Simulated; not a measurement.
Worked calculation: Ellingham lines: oxide stability, oxygen pressures, gas ratios and reactions at interfaces. Computed by a small Python program that keeps every step. Command: `OMP_NUM_THREADS=1 python calculate.py 3029110 3029111 out.jsonl elling walk`. One thread of a shared host (Intel(R) Xeon(R) Processor @ 2.30GHz), about 0.01 s of CPU time with the checks. Intermediate numbers are printed to about 6 digits and carried at full precision; extremes and crossings named in words are read from the listed rows.

dG = dH - T dS with constant dH and dS, pure solids at unit activity unless said otherwise, pressures in bar. The gas reaction is 2 H2 + O2 -> 2 H2O. Melting, changes of phase, lower oxides and carbides, which would bend or add lines, are left out.

Inputs (values chosen for the exercise, modelled on Ta2O5 (oxide 1) and SiO2 (oxide 2)):
```
quantity                                      value       unit
dH of oxide 1                                -807.5  kJ/mol O2
dS of oxide 1                                  -166  J/(mol K)
dH of oxide 2                                -914.9  kJ/mol O2
dS of oxide 2                                  -171  J/(mol K)
dH of the gas reaction                         -492  kJ/mol O2
dS of the gas reaction                         -110  J/(mol K)
metal atoms per O2 in oxide 1, n                0.8          -
activity of metal 1 in an alloy                0.31          -
temperature T                                   950          K
gas ratio supplied, reducing over oxidising       2          -
dH of 2 C + O2 -> 2 CO                         -223  kJ/mol O2
dS of 2 C + O2 -> 2 CO                          175  J/(mol K)
```

Reactions per mole of O2: 4/5 Ta + O2 -> oxide 1; Si + O2 -> oxide 2. Gas buffer: H2/H2O.

Constants: R = 8.314462618 J/(mol K).

## Free energies and dissociation pressures

dG = dH - T dS; metal and oxide coexist at log10 p(O2) = dG/(R T ln 10).

dG of oxide 1 = -649.8 kJ/mol O2

dG of oxide 2 = -752.45 kJ/mol O2

log10 p(O2) of oxide 1 = -35.7278

log10 p(O2) of oxide 2 = -41.3718

Oxide 2 lies lower, so its metal takes oxygen from the other oxide. Such pressures are far below any vacuum and are set only by buffers.

## Displacement at an interface

Metal 2 + oxide 1 -> metal 1 + oxide 2 has dG_x = dG_2 - dG_1 per mole of O2 moved. With metal 1 dissolved at activity a the reaction gains n R T ln a; it is at equilibrium for log10 a* = -dG_x/(n R T ln 10). The lines cross at T_x = (dH_2 - dH_1)/(dS_2 - dS_1).

dG_x, pure metals = -102.65 kJ/mol O2

dG_x at the activity a = -110.051 kJ/mol O2

log10 a* = 7.05498

Crossing temperature T_x: none between 300 and 2500 K

Metal 2 reduces oxide 1 at any activity of metal 1 up to 1, since a* is not below 1: an interlayer of oxide 2 grows. Compounds of the two metals and mixed oxides are left out and can change the verdict.

## The gas buffer

log10 p(O2) of the gas = dG_gas/(R T ln 10) - 2 log10(ratio); an oxide is in equilibrium with the ratio log10 r* = (dG_gas - dG_oxide)/(2 R T ln 10).

dG of the gas reaction = -387.5 kJ/mol O2

log10 p(O2) of the gas = -21.9079

log10 r* of oxide 1 = 7.21099

log10 r* of oxide 2 = 10.0330

The gas oxidises both metals. The window for selective oxidation is 2.82 decades of the ratio wide.

## Temperature at which the supplied gas reduces oxide 1; reduction by carbon

With r* the gas ratio in equilibrium with oxide 1 (a higher ratio reduces it), r* = ratio at T_r = (dH_gas - dH_1)/(dS_gas - dS_1 + 2 R ln ratio), given only if between 300 and 2500 K. Carbon reduces oxide 1 at 1 bar of CO above T_C = (dH_C - dH_1)/(dS_C - dS_1); log10 p(CO) at T = (dG_1 - dG_C)/(2 R T ln 10).

T_r: none between 300 and 2500 K

T_C = 1714.08 K

log10 p(CO) = -7.16288

The CO line falls with T because the reaction makes gas, while oxide lines rise, so they cross. Pumping CO down to 1e-6 bar lowers T_C to 1024 K.

## The diagram

dG = dH - T dS for each reaction; the gas line is dG_gas - 2 R T ln(ratio), that is R T ln p(O2) of the supplied gas; the ratio in equilibrium with an oxide is log10 r* = (dG_gas - dG_oxide)/(2 R T ln 10).

Lines (kJ/mol O2):
```
T (K)  oxide 1  oxide 2  supplied gas  log10 r* 1  log10 r* 2
500     -724.5  -829.40      -442.763     15.0172     20.4965
650     -699.6  -803.75      -427.992     11.2142     15.3989
800     -674.7  -778.10      -413.221      8.8373     12.2129
950     -649.8  -752.45      -398.450      7.2110     10.0330
1100    -624.9  -726.80      -383.679      6.0282      8.4476
1250    -600.0  -701.15      -368.908      5.1293      7.2427
1400    -575.1  -675.50      -354.137      4.4231      6.2960
1600    -541.9  -641.30      -334.442      3.6874      5.3099
```

Oxide 1 is stable in the supplied gas at all these T. Oxide 2 is stable in the supplied gas at all these T. The gap of log10 r* between the oxides goes from 5.5 to 1.6 decades: it is the difference in dG over 2 R T ln 10.

Checks made by the program: the equilibrium ratio against the equilibrium constant of the reduction (relative difference below 1e-10).
